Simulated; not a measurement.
## Capacitances from the charging energies

Question. A double dot with total capacitances C1, C2 and mutual capacitance Cm has EC1 = q^2 C2/(C1 C2 - Cm^2), EC2 = q^2 C1/(C1 C2 - Cm^2), ECm = q^2 Cm/(C1 C2 - Cm^2). Find C1, C2 and Cm.

Constants: q = 1.602176634e-19 C. Results are converted to the units shown.

EC1, EC2 and ECm (meV): 1.8269074  1.9071646  0.31680474

Solution. The capacitance matrix is q^2 times the inverse of the energy matrix.

C1 = 90.30 aF
C2 = 86.50 aF
Cm = 15.00 aF

A small program, about 0.01 s, one thread, Intel Xeon 2.30GHz (shared host): `OMP_NUM_THREADS=1 python calculate.py 2470129 2470130 out.jsonl`
